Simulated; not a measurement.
# Interface traps by the conductance method, a continuum of levels: what changes with what

MOS capacitor on an n-type substrate; psi is the band bending, negative in depletion; only majority carriers are counted. The traps exchange electrons with the conduction band; their admittance lies in parallel with Cd, and that pair in series with Cox and Rs. w = 2 pi f.

Parameters, values chosen for the exercise; band and dielectric values close to those of silicon:
```
symbol,value,unit,meaning
T,300,K,temperature
eps_r,11.5,,relative permittivity
Nd,5.2e15,cm^-3,donor density
EOT,6.5,nm,equivalent oxide thickness
ps,-0.17,V,band bending psi
sn,5.7e-15,cm^2,capture cross-section for electrons
vth,2.2e7,cm/s,thermal velocity
Dit,2.4e11,cm^-2 eV^-1,interface trap density
Rs,0,ohm cm^2,series resistance times area
```

Constants: q = 1.602176634e-19 C, kB = 1.380649e-23 J/K, Vt = kB T/q, eps0 = 8.8541878128e-14 F/cm where lengths are in cm. Results are converted to the units shown.

Each table varies one quantity; the others keep the values above.

## The peak against band bending

Cox = 3.9 eps0/EOT, LD = sqrt(eps0 eps_r Vt/(q Nd)), u = psi/Vt, Cd = (eps0 eps_r/(sqrt(2) LD)) |exp(u) - 1|/sqrt(exp(u) - u - 1); ns = Nd exp(u); tau = 1/(sn vth ns), Cit = q Dit (Dit per eV). With x = w tau: Gp/w = Cit ln(1 + x^2)/(2 x), Cp = Cd + Cit arctan(x)/x. The peak lies at x = 1.9803 with Gp/w = 0.40237 Cit. Dit and sn are taken as constant. The last column is the peak Gm/w reading at that frequency, Z = Rs + 1/(i w Cox) + 1/(Gp + i w Cp); the bridge reads 1/Z = Gm + i w Cm.

The peak against band bending:

| ps (V) | tau (s) | peak frequency (Hz) | Cd (nF/cm^2) | Gm/w there (nF/cm^2) |
|---|---|---|---|---|
| -0.052 | 1.146e-8 | 2.750e7 | 103.7 | 10.13 |
| -0.09 | 4.985e-8 | 6.323e6 | 78.33 | 10.96 |
| -0.129 | 2.253e-7 | 1.399e6 | 63.64 | 11.49 |
| -0.168 | 1.019e-6 | 3.094e5 | 54.54 | 11.84 |
| -0.207 | 4.604e-6 | 6.845e4 | 48.37 | 12.08 |
| -0.246 | 2.081e-5 | 1.514e4 | 43.89 | 12.26 |
| -0.284 | 9.051e-5 | 3482 | 40.53 | 12.40 |
| -0.323 | 4.091e-4 | 770.4 | 37.78 | 12.52 |
| -0.362 | 0.001849 | 170.4 | 35.52 | 12.61 |

What does the comparison show, and why?

The peak frequency falls from 2.75e7 to 170 Hz, a decade for every 59.5 mV of band bending, since ns falls as exp(psi/Vt). A bridge working from 100 Hz to 1 MHz sees the peak in 6 of these 9 rows, a window of 0.238 eV. The height of Gp/w stays at 15.5 nF/cm^2, while the reading Gm/w rises from 10.1 to 12.6 nF/cm^2.

## Sensitivity to the trap density

At the peak frequency, f = 2.8640e5 Hz. Z = Rs + 1/(i w Cox) + 1/(Gp + i w Cp); the bridge reads 1/Z = Gm + i w Cm. Ignoring Rs: Gp/w = w Cox^2 Gm/[Gm^2 + w^2 (Cox - Cm)^2].

Sensitivity to the trap density:

| Dit (cm^-2 eV^-1) | Cit/Cox | Gp/w (nF/cm^2) | Cm (nF/cm^2) | Gm/w (nF/cm^2) |
|---|---|---|---|---|
| 6.4e9 | 0.001930 | 0.4126 | 49.62 | 0.3391 |
| 1.7e10 | 0.005127 | 1.096 | 50.40 | 0.8979 |
| 4.6e10 | 0.01387 | 2.965 | 52.52 | 2.408 |
| 1.2e11 | 0.03619 | 7.736 | 57.89 | 6.143 |
| 3.3e11 | 0.09952 | 21.27 | 72.79 | 15.86 |
| 8.7e11 | 0.2624 | 56.09 | 108.6 | 35.75 |
| 2.3e12 | 0.6936 | 148.3 | 186.4 | 64.66 |
| 6.2e12 | 1.870 | 399.7 | 310.6 | 77.44 |

Read the table: what changes, and by how much?

Gp/w is proportional to Dit, while the reading Gm/w rises from 0.339 to 77.4 nF/cm^2, as Dit^(1.00) between the first two rows and Dit^(0.18) between the last two.

## Admittance against frequency

Same model as above.

Admittance against frequency:

| f (Hz) | x | Gp/w (nF/cm^2) | Cp (nF/cm^2) | Cm (nF/cm^2) | Gm/w (nF/cm^2) | extracted Gp/w (nF/cm^2) |
|---|---|---|---|---|---|---|
| 4800 | 0.033189 | 0.63775 | 92.601 | 78.856 | 0.46247 | 0.63775 |
| 10000 | 0.069144 | 1.3262 | 92.554 | 78.824 | 0.96185 | 1.3262 |
| 21000 | 0.14520 | 2.7626 | 92.348 | 78.681 | 2.0050 | 2.7626 |
| 46000 | 0.31806 | 5.8252 | 91.392 | 78.017 | 4.2403 | 5.8252 |
| 97000 | 0.67069 | 10.648 | 88.034 | 75.654 | 7.8335 | 10.648 |
| 2.1e5 | 1.4520 | 15.017 | 79.789 | 69.649 | 11.344 | 15.017 |
| 4.4e5 | 3.0423 | 14.711 | 70.002 | 62.133 | 11.478 | 14.711 |
| 9.3e5 | 6.4304 | 11.200 | 62.633 | 56.197 | 8.9590 | 11.200 |
| 2e6 | 13.829 | 7.3112 | 58.330 | 52.633 | 5.9352 | 7.3112 |
| 4.2e6 | 29.040 | 4.4612 | 56.197 | 50.849 | 3.6483 | 4.4612 |
| 8.9e6 | 61.538 | 2.5743 | 55.134 | 49.960 | 2.1129 | 2.5743 |

Gp/w goes from 0.638 through a maximum of 15.0 (at f = 2.1e5 Hz among the rows listed) to 2.57 nF/cm^2; the exact peak is 15.5 nF/cm^2 at 2.86e5 Hz. Cp falls from 92.6 towards Cd = 54.2 nF/cm^2 as the traps cease to follow. Among the rows the measured Gm/w is largest at 4.4e5 Hz, above the peak of Gp/w, because Cox in series shortens the time constant.

Computed by a small program: `OMP_NUM_THREADS=1 python calculate.py 2030154 2030155 out.jsonl`, one thread of a shared Intel Xeon 2.30GHz, about 0.01 s for the whole run.
